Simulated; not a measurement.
Worked calculation: sublimation growth of silicon carbide: vapour species, transport through an inert gas, growth rate and heat balance. Computed by a small Python program that keeps every step. Command: `OMP_NUM_THREADS=1 python calculate.py 3120662 3120663 out.jsonl pvt walk`. One thread of a shared host (Intel(R) Xeon(R) Processor @ 2.30GHz), about 0.01 s of CPU time with the checks. Intermediate numbers are printed to about 5 digits and carried at full precision; extremes and crossings named in words are read from the listed rows.

One-dimensional transport from source to seed; both surfaces are in equilibrium with SiC and carbon. Silicon is in excess in the vapour, so the carbon flux sets the growth. Molar volume of SiC 12.47 cm^3/mol; masses 28.09, 68.18 and 52.11 g/mol for Si, Si2C and SiC2.

Inputs (values chosen for the exercise, of the order of those over SiC in contact with graphite):

| quantity | value | unit |
|---|---|---|
| A(Si) | 12.82 | - |
| B(Si) | 27450 | K |
| A(Si2C) | 14.9 | - |
| B(Si2C) | 34130 | K |
| A(SiC2) | 15.05 | - |
| B(SiC2) | 34040 | K |
| seed temperature T | 2270 | K |
| source less seed temperature | 73 | K |
| gap L | 4.5 | cm |
| inert gas pressure p | 8500 | Pa |
| diffusivity at 273 K and 1e5 Pa | 0.14 | cm^2/s |
| temperature exponent of D | 1.67 | - |
| sticking coefficient alpha | 0.69 | - |
| thermal conductivity of the crystal | 0.15 | W/(cm K) |
| heat released per mole of SiC | 581 | kJ/mol |
| boule length | 0.76 | cm |

Constants: k_B = 1.380649e-23 J/K; u = 1.6605390666e-27 kg; N_A = 6.02214076e+23 1/mol.

## Vapour at seed and source

log10(p_i/Pa) = A_i - B_i/T. Si/C = (p_Si + 2 p_Si2C + p_SiC2)/(p_Si2C + 2 p_SiC2); the carbon carried is p_Si2C + 2 p_SiC2.

pressures at the seed (Pa): Si 5.3394, Si2C 0.7324, SiC2 1.1335

pressures at the source (Pa): Si 12.713, Si2C 2.154, SiC2 3.324

Si/C in the vapour at the seed = 2.6465

total at the source = 18.191 Pa

ratio of carbon carried, source over seed = 2.9344

Si is the main species at the seed.

## Transport and growth rate

D = D0 (T_m/273)^n (1e5/p) at the mean temperature T_m. Flux of species i: J_i = (p_source - p_seed)/(R_d + R_i), R_d = k_B T_m L/D, R_i = 2 sqrt(2 pi m_i k_B T_m)/alpha for the two surfaces. Growth rate = (J_Si2C + 2 J_SiC2) V_m/N_A. Excess silicon = (J_Si + 2 J_Si2C + J_SiC2)/(J_Si2C + 2 J_SiC2) - 1.

D = 58.137 cm^2/s

R_d/R_i for SiC2 = 646.29

fluxes (1/(cm^2 s)): Si 2.9881e+15, Si2C 5.7563e+14, SiC2 8.8719e+14

growth rate = 0.0017518 mm/h

excess silicon per SiC grown = 1.1390

time for the boule at this rate = 4338.4 h

Diffusion through the gas limits the rate. These fluxes carry 1.1 silicon atoms per SiC beyond what growth needs; they must escape or react with the walls, and the source is left rich in carbon.

## Self-heating of the growth face

The heat of growth q = rate x heat/V_m must flow back through the boule and raises its face by q h/k. With the back of the boule held at T, the face sits at T + x where x = q(T + x, dT - x) h/k; other heat flows are left out.

heat of growth at the first rate = 0.0022672 W/cm^2

rise of the face x = 0.011486 K

rate with self-heating = 0.0017517 mm/h

loss of rate = 0.0088724 %

## Pressure as the throttle

The formulas are those given above.

Against the inert gas pressure:

| p (Pa) | D (cm^2/s) | R_d/R_i for SiC2 | rate (mm/h) |
|---|---|---|---|
| 10 | 4.9416e+04 | 7.6034e-01 | 6.3226e-01 |
| 30 | 1.6472e+04 | 2.2810e+00 | 3.4206e-01 |
| 100 | 4.9416e+03 | 7.6034e+00 | 1.3128e-01 |
| 300 | 1.6472e+03 | 2.2810e+01 | 4.7556e-02 |
| 1000 | 4.9416e+02 | 7.6034e+01 | 1.4714e-02 |
| 3000 | 1.6472e+02 | 2.2810e+02 | 4.9489e-03 |
| 10000 | 4.9416e+01 | 7.6034e+02 | 1.4894e-03 |
| 30000 | 1.6472e+01 | 2.2810e+03 | 4.9692e-04 |
| 80000 | 6.1770e+00 | 6.0827e+03 | 1.8640e-04 |

The exponent d ln(rate)/d ln p is -0.56 between the first rows and -1.00 between the last; R_d equals R_i at p = 13 Pa. At 8e4 Pa the rate is 0.013 of that at 1000 Pa, which is why a high pressure can hold growth back during heat-up. Rows with p below a few times 18 Pa, the vapour pressure of the source, are outside the dilute model.

Checks made by the program: small-dT limit of the rate against the derivative of the pressures (relative difference 7e-06).
